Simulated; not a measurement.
Inside a calculation. Model: interstitial-substitutional diffusion of a fast metal impurity in a wafer (kick-out and dissociative mechanisms). Computed by a small Python program that keeps every step. Command: `OMP_NUM_THREADS=1 python calculate.py 3020923 3020924 out.jsonl kickout walk`. One thread of a shared host (Intel(R) Xeon(R) Processor @ 2.30GHz), about 0.3 s of CPU time with the checks. Intermediate numbers are printed to about 7 digits and carried at full precision; extremes and crossings named in words are read from the listed rows.

The metal moves as an interstitial A_i and dissolves on lattice sites either by kicking out a self-interstitial (A_i = A_s + I) or by filling a vacancy (A_i + V = A_s). With A_i at its solubility, local equilibrium and c = C_s/C_s*, self-interstitials and vacancies obey C_I/C_I* = 1/c and C_V/C_V* = c.

Inputs (values chosen for the exercise, loosely like those of gold in silicon):
```
quantity                            value      unit
prefactor of D_i C_i*             2.3e+21  1/(cm s)
energy of D_i C_i*                   2.99        eV
prefactor of D_I C_I*             1.1e+26  1/(cm s)
energy of D_I C_I*                   4.96        eV
prefactor of D_V C_V*             3.8e+22  1/(cm s)
energy of D_V C_V*                   4.11        eV
prefactor of the solubility C_s*    1e+23    1/cm^3
energy of C_s*                       1.74        eV
temperature T                        1000         C
wafer thickness d                     400        um
time t                               1700         s
```

Constants: k_B = 8.617333262e-05 eV/K.

## Effective diffusivities

Each transport product and the solubility is prefactor x exp(-energy/(k_B T)). D_A = D_i C_i*/C_s*, D_K = D_I C_I*/C_s*, D_F = D_V C_V*/C_s*. Temperatures in kelvin are T(C) + 273.15.

solubility C_s* = 1.294765e+16 1/cm^3

D_A = 2.591727e-07 cm^2/s

D_K = 1.972366e-10 cm^2/s

D_F = 1.578021e-10 cm^2/s

D_A is 730 times D_K + D_F: in a crystal free of sinks, and as long as D_K/c stays well below D_A, the removal of self-interstitials or the supply of vacancies limits its uptake.

## Diffusivity against concentration

In defect-free silicon dc/dt = d/dx [(D_K/c^2 + D_F) dc/dx], c = 1 at both faces. D_K = D_I C_I*/C_s* and D_F = D_V C_V*/C_s*. The two terms are equal at c* = sqrt(D_K/D_F). Take c = 1, 0.5, 0.2, 0.1, 0.03 and 0.01.

c* = 1.117989

Effective diffusivity (cm^2/s):
```
c     kick-out term         total
1.00   1.972366e-10  3.550387e-10
0.50   7.889464e-10  9.467485e-10
0.20   4.930915e-09  5.088717e-09
0.10   1.972366e-08  1.988146e-08
0.03   2.191518e-07  2.193096e-07
0.01   1.972366e-06  1.972524e-06
```

c* exceeds 1, so kick-out leads at every c reached in in-diffusion. As c falls towards D_K/D_A = 7.6e-4 the supply of A_i no longer keeps up, and the kick-out term levels off as D_K/(c + D_K/D_A)^2.

## Closed forms

Pure kick-out: the centre rises as c_m = (2/d) sqrt(pi D_K t) while c_m is small. Pure dissociative or sink-rich cases give erfc profiles with depth 2 sqrt(D_F t) or 2 sqrt(D_A t). The short time that the interstitial metal needs to fill the wafer is neglected.

centre value c_m, closed form = 0.05131722

depth 2 sqrt(D_F t) = 10.35883 um

depth 2 sqrt(D_A t) = 419.8064 um

Caution: the depth 2 sqrt(D_A t) exceeds half the wafer, so in a sink-rich wafer the profiles from the two faces overlap and a single erfc no longer holds.

## Profile at time t

Numerical solution on half the wafer: 70 cells graded towards the face (edges at (d/2)(j/70)^2.5), flux = -gradient of the potential u = -D_K/c + D_F c, start c = 1e-4, stiff integration with tolerance 1e-6; results hold three digits (further zeros are padding). Metal per area = 2 C_s* x integral of c over the half wafer.

Profile:
```
depth (um)       c  erfc with D_F alone
0.4          0.941                0.956
1            0.859                0.891
2            0.744                0.785
6            0.461                0.413
20           0.196              0.00632
40           0.117             4.74e-08
80          0.0732               < 1e-7
140         0.0553               < 1e-7
190         0.0515               < 1e-7
```

centre value c, numerical = 0.0514

metal dissolved per area = 5.59e+13 1/cm^2

c drops to 0.461 within 3 % of the half thickness and is 0.0514 at the centre: a U-shaped profile, since D_K/c^2 is small at the faces and large inside. The closed form gives 0.0513 at the centre.

Checks made by the program: numerical centre value without vacancies against the square-root law, at c_m = 0.03 (relative difference 3e-03).
